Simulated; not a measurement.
# Ellingham lines: oxide stability, oxygen pressures, gas ratios and reactions at interfaces, step by step

A worked calculation. Computed by a small Python program that keeps every step. Command: `OMP_NUM_THREADS=1 python calculate.py 3031429 3031430 out.jsonl elling walk`. One thread of a shared host (Intel(R) Xeon(R) Processor @ 2.30GHz), about 0.01 s of CPU time with the checks. Intermediate numbers are printed to about 6 digits and carried at full precision; extremes and crossings named in words are read from the listed rows.

dG = dH - T dS with constant dH and dS, pure solids at unit activity unless said otherwise, pressures in bar. The gas reaction is 2 H2 + O2 -> 2 H2O. Melting, changes of phase, lower oxides and carbides, which would bend or add lines, are left out.

Inputs (values chosen for the exercise, modelled on NiO (oxide 1) and SiO2 (oxide 2)):
```
quantity,value,unit
dH of oxide 1,-474.8,kJ/mol O2
dS of oxide 1,-173,J/(mol K)
dH of oxide 2,-902.1,kJ/mol O2
dS of oxide 2,-172,J/(mol K)
dH of the gas reaction,-492,kJ/mol O2
dS of the gas reaction,-110,J/(mol K)
"metal atoms per O2 in oxide 1, n",2,-
activity of metal 1 in an alloy,0.31,-
temperature T,925,K
"gas ratio supplied, reducing over oxidising",830,-
dH of 2 C + O2 -> 2 CO,-223,kJ/mol O2
dS of 2 C + O2 -> 2 CO,175,J/(mol K)
```

Reactions per mole of O2: 2 Ni + O2 -> oxide 1; Si + O2 -> oxide 2. Gas buffer: H2/H2O.

Constants: R = 8.314462618 J/(mol K).

## Free energies and dissociation pressures

dG = dH - T dS; metal and oxide coexist at log10 p(O2) = dG/(R T ln 10).

dG of oxide 1 = -314.775 kJ/mol O2

dG of oxide 2 = -743 kJ/mol O2

log10 p(O2) of oxide 1 = -17.7750

log10 p(O2) of oxide 2 = -41.9563

Oxide 2 lies lower, so its metal takes oxygen from the other oxide.

## Displacement at an interface

Metal 2 + oxide 1 -> metal 1 + oxide 2 has dG_x = dG_2 - dG_1 per mole of O2 moved. With metal 1 dissolved at activity a the reaction gains n R T ln a; it is at equilibrium for log10 a* = -dG_x/(n R T ln 10). The lines cross at T_x = (dH_2 - dH_1)/(dS_2 - dS_1).

dG_x, pure metals = -428.225 kJ/mol O2

dG_x at the activity a = -446.240 kJ/mol O2

log10 a* = 12.0907

Crossing temperature T_x: none between 300 and 2500 K

Metal 2 reduces oxide 1 at any activity of metal 1 up to 1, since a* is not below 1: an interlayer of oxide 2 grows. Compounds of the two metals and mixed oxides are left out and can change the verdict.

## The gas buffer

log10 p(O2) of the gas = dG_gas/(R T ln 10) - 2 log10(ratio); an oxide is in equilibrium with the ratio log10 r* = (dG_gas - dG_oxide)/(2 R T ln 10).

dG of the gas reaction = -390.25 kJ/mol O2

log10 p(O2) of the gas = -27.8751

log10 r* of oxide 1 = -2.13099

log10 r* of oxide 2 = 9.95968

The gas oxidises metal 2 and keeps metal 1 clean: selective oxidation. The window for selective oxidation is 12.09 decades of the ratio wide.

## Temperature at which the supplied gas reduces oxide 1; reduction by carbon

With r* the gas ratio in equilibrium with oxide 1 (a higher ratio reduces it), r* = ratio at T_r = (dH_gas - dH_1)/(dS_gas - dS_1 + 2 R ln ratio), given only if between 300 and 2500 K. Carbon reduces oxide 1 at 1 bar of CO above T_C = (dH_C - dH_1)/(dS_C - dS_1); log10 p(CO) at T = (dG_1 - dG_C)/(2 R T ln 10).

T_r: none between 300 and 2500 K

T_C = 723.563 K

log10 p(CO) = 1.97923

The CO line falls with T because the reaction makes gas, while oxide lines rise, so they cross. Pumping CO down to 1e-6 bar lowers T_C to 436 K, where kinetics, not equilibrium, decide.

## The diagram

dG = dH - T dS for each reaction; the gas line is dG_gas - 2 R T ln(ratio), that is R T ln p(O2) of the supplied gas; the ratio in equilibrium with an oxide is log10 r* = (dG_gas - dG_oxide)/(2 R T ln 10).

Lines (kJ/mol O2):
```
T (K),oxide 1,oxide 2,supplied gas,log10 r* 1,log10 r* 2
500,-388.30,-816.1,-492.885,-2.54378,19.8018
650,-362.35,-790.3,-493.151,-2.33645,14.8585
800,-336.40,-764.5,-493.416,-2.20687,11.7689
950,-310.45,-738.7,-493.682,-2.11821,9.6550
1100,-284.50,-712.9,-493.947,-2.05373,8.1176
1250,-258.55,-687.1,-494.213,-2.00473,6.9492
1400,-232.60,-661.3,-494.478,-1.96622,6.0311
1600,-198.00,-626.9,-494.832,-1.92611,5.0748
```

Oxide 1 is reduced in the supplied gas at all these T. Oxide 2 is stable in the supplied gas at all these T. The gap of log10 r* between the oxides goes from 22.3 to 7.0 decades: it is the difference in dG over 2 R T ln 10.

Checks made by the program: the equilibrium ratio against the equilibrium constant of the reduction (relative difference below 1e-10).
